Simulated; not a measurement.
Comparisons within one model: six-band k.p model of the valence band of a wurtzite crystal. A value that a table varies takes the place of the one given here.

At k = 0: E1 = D1c + D2c + Te + Le (pure HH); E2, E3 = Le + u +/- sqrt(u^2 + 2 D3c^2), u = (D1c - D2c + Te)/2, D1c = Dcr, D2c = D3c = Dso/3. The weight of LH in state 2 is fL = (E2 - Le)^2/((E2 - Le)^2 + 2 D3c^2). Relative strengths of transitions to the conduction band: for E perpendicular to c (TE) 1/2, fL/2, (1 - fL)/2; for E along c (TM) 0, 1 - fL, fL, with one momentum element for both directions.

Strain of a c-plane layer: exx = eyy = e_par, ezz = -2 (C13/C33) e_par; Le = D1 ezz + D2 (exx + eyy), Te = D3 ezz + D4 (exx + eyy).

Conduction edge: Ec = (top of the unstrained valence band) + Eg + (a1 + D1) ezz + (a2 + D2)(exx + eyy).
Constants: kB = 8.617333262e-05 eV/K.

Inputs chosen for the exercise (near those of GaN; shifted at random, so the results belong to these values and not to a real crystal): Dcr = 0.019 eV (crystal-field splitting); Dso = 0.0169 eV (spin-orbit splitting); Eg = 3.551 eV (direct gap at Gamma from the top of the unstrained valence band); a1 = -4.77 eV (gap potential along c); a2 = -11.58 eV (gap potential in the plane); D1 = -3.57 eV; D2 = 4.35 eV; D3 = 8.35 eV; D4 = -4.01 eV; C13 = 109 GPa; C33 = 389 GPa; T = 300 K (temperature); e_par = -0.0213 (exx = eyy of a c-plane layer).

## Strain and the order of the valence edges

Edges from the unstrained top. Degree of polarisation (TE - TM)/(TE + TM), each state weighted by exp(E/kT) alone (equal densities of states).

Results:

| e_par (%) | E1 (meV) | E2 (meV) | E3 (meV) | fL | lowest transition (eV) | polarisation |
|---|---|---|---|---|---|---|
| -2.00 | 40.0 | 28.9 | -238.9 | 0.999 | 3.7067 | 0.999 |
| -1.50 | 30.0 | 19.0 | -185.5 | 0.998 | 3.6678 | 0.997 |
| -1.00 | 20.0 | 9.2 | -132.1 | 0.997 | 3.6289 | 0.988 |
| -0.50 | 10.0 | -0.5 | -79.0 | 0.990 | 3.5899 | 0.911 |
| 0.00 | 0.0 | -7.6 | -28.3 | 0.821 | 3.5510 | 0.345 |
| 0.50 | -10.0 | 30.1 | -22.5 | 0.023 | 3.4720 | -0.687 |
| 1.00 | -20.0 | 82.9 | -31.8 | 0.005 | 3.3702 | -0.965 |
| 1.50 | -30.0 | 136.2 | -41.6 | 0.002 | 3.2680 | -0.995 |
| 2.00 | -40.0 | 189.6 | -51.5 | 0.001 | 3.1656 | -0.999 |

How do the results move?

E1 = E2 requires Dcr + Te = 0, which here falls at e_par = 0.15 %, inside the sweep: state 1 is on top for smaller e_par and state 2 beyond. The polarisation goes from +1.00 to -1.00 and changes sign between 0.00 and 0.50 %; the lowest transition moves by -135 meV per 1 % on average.

## Crystal field against spin-orbit coupling

No strain; Dcr is varied.

Results:

| Dcr (meV) | Dcr/Dso | E1 (meV) | E2 (meV) | E3 (meV) | E1 - E2 (meV) | E1 - E3 (meV) | fL |
|---|---|---|---|---|---|---|---|
| -45.1 | -2.67 | -39.5 | 1.2 | -52.0 | -40.7 | 12.5 | 0.023 |
| -22.5 | -1.33 | -16.9 | 2.1 | -30.2 | -19.0 | 13.4 | 0.065 |
| -11.3 | -0.67 | -5.7 | 3.2 | -20.1 | -8.8 | 14.4 | 0.136 |
| -5.6 | -0.33 | 0.0 | 4.1 | -15.4 | -4.1 | 15.4 | 0.212 |
| 0.0 | 0.00 | 5.6 | 5.6 | -11.3 | 0.0 | 16.9 | 0.333 |
| 5.6 | 0.33 | 11.2 | 8.0 | -8.0 | 3.3 | 19.2 | 0.499 |
| 11.3 | 0.67 | 16.9 | 11.3 | -5.6 | 5.6 | 22.6 | 0.668 |
| 22.5 | 1.33 | 28.1 | 20.0 | -3.2 | 8.1 | 31.3 | 0.863 |
| 45.1 | 2.67 | 50.7 | 41.0 | -1.5 | 9.7 | 52.3 | 0.964 |

How do the results move?

At Dcr = 0 the cubic pattern returns: E1 = E2, E3 lies Dso = 16.9 meV lower and fL = 0.333 (1/3). For large positive Dcr, E1 - E2 tends to 2 Dso/3 = 11.3 meV (last row 9.7) and state 2 turns LH-like; for negative Dcr state 2 rises to the top and turns CH-like (98 % in the first row). In every row the two splittings add up to Dcr + Dso and multiply to (2/3) Dcr Dso.

## What each parameter does

Splittings at k = 0 under the strain, fL and the lowest transition. Each row changes one parameter from the base and keeps the others.

Results:

| case | E1 - E2 (meV) | E1 - E3 (meV) | fL | lowest transition (eV) |
|---|---|---|---|---|
| base | 11.04 | 295.35 | 0.9992 | 3.7169 |
| Dcr = 0.0228 eV | 11.05 | 299.15 | 0.9992 | 3.7169 |
| D4 = -4.812 eV | 11.07 | 329.50 | 0.9994 | 3.6827 |
| D3 = 6.68 eV | 11.03 | 275.44 | 0.9991 | 3.7368 |
| C33 = 311.2 GPa | 11.06 | 320.25 | 0.9993 | 3.6777 |
| a1 = -5.724 eV | 11.04 | 295.35 | 0.9992 | 3.7055 |
| D2 = 3.48 eV | 11.04 | 295.35 | 0.9992 | 3.7169 |
| C13 = 130.8 GPa | 11.06 | 315.27 | 0.9993 | 3.6855 |
| e_par = -0.01704 | 10.99 | 241.31 | 0.9988 | 3.6837 |

What can be read from the table?

The largest shifts from the base row, up to three for each result and ties (the steps differ in size, so this ranks the rows, not the parameters). E1 - E2 (meV): e_par -0.05, D4 +0.02, C33 +0.02, D3 -0.02; unchanged at the printed digits by a1 and D2. E1 - E3 (meV): e_par -54.05, D4 +34.14, C33 +24.90; unchanged at the printed digits by a1 and D2. fL: e_par -0.0004, D4 +0.0002, D3 -0.0001, C33 +0.0001, C13 +0.0001; unchanged at the printed digits by Dcr, a1 and D2. lowest transition (eV): C33 -0.0392, D4 -0.0342, e_par -0.0332; unchanged at the printed digits by Dcr and D2. D1 and D2 shift all valence edges and the conduction edge alike, so they drop out of splittings and transitions.

A small program: `OMP_NUM_THREADS=1 python calculate.py 1081480 1081481 out.jsonl`; about 0.01 s, one thread, shared Intel(R) Xeon(R) Processor @ 2.30GHz.
